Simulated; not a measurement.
# Interface traps by the conductance method, a continuum of levels, step by step

Computed by a small program: `OMP_NUM_THREADS=1 python calculate.py 2030031 2030032 out.jsonl`, one thread of a shared Intel Xeon 2.30GHz, about 0.01 s for the whole run. Printed values are rounded.

MOS capacitor on an n-type substrate; psi is the band bending, negative in depletion; only majority carriers are counted. The traps exchange electrons with the conduction band; their admittance lies in parallel with Cd, and that pair in series with Cox and Rs. w = 2 pi f.

Values chosen for this exercise; band and dielectric values close to those of In0.53Ga0.47As: temperature T = 200 K; relative permittivity eps_r = 13.7; donor density Nd = 8.4e15 cm^-3; equivalent oxide thickness EOT = 9.5 nm; band bending psi ps = -0.062 V; capture cross-section for electrons sn = 1.4e-15 cm^2; thermal velocity vth = 4.8e7 cm/s; interface trap density Dit = 1.7e12 cm^-2 eV^-1; series resistance times area Rs = 0.0022 ohm cm^2; signal frequency f = 3.4e6 Hz.

Constants: q = 1.602176634e-19 C, kB = 1.380649e-23 J/K, Vt = kB T/q, eps0 = 8.8541878128e-14 F/cm where lengths are in cm. Results are converted to the units shown.

Range of the model: In a narrow-gap semiconductor minority carriers respond as well once the bending nears the inversion point; they are left out.

## Capacitances and time constant

Cox = 3.9 eps0/EOT, LD = sqrt(eps0 eps_r Vt/(q Nd)), u = psi/Vt, Cd = (eps0 eps_r/(sqrt(2) LD)) |exp(u) - 1|/sqrt(exp(u) - u - 1); ns = Nd exp(u); tau = 1/(sn vth ns), Cit = q Dit (Dit per eV).

Cox = 363.488 nF/cm^2
Cd = 130.648 nF/cm^2
ns = 2.30117e14 cm^-3
tau = 6.46670e-8 s
Cit = 272.370 nF/cm^2

## Parallel conductance and capacitance

With x = w tau: Gp/w = Cit ln(1 + x^2)/(2 x), Cp = Cd + Cit arctan(x)/x.

x = 1.38147
Gp/w = 105.246 nF/cm^2
Cp = 316.812 nF/cm^2

The peak of Gp/w lies at x = 1.98 with the height 0.402 Cit; this frequency gives 0.386 Cit.

## What the bridge reads

Z = Rs + 1/(i w Cox) + 1/(Gp + i w Cp); the bridge reads 1/Z = Gm + i w Cm.

Cm = 173.324 nF/cm^2
Gm/w = 30.7171 nF/cm^2

## Extraction from the readings

Ignoring Rs: Gp/w = w Cox^2 Gm/[Gm^2 + w^2 (Cox - Cm)^2].

extracted Gp/w = 109.375 nF/cm^2

The uncorrected series resistance makes this 3.9 % above the true Gp/w.
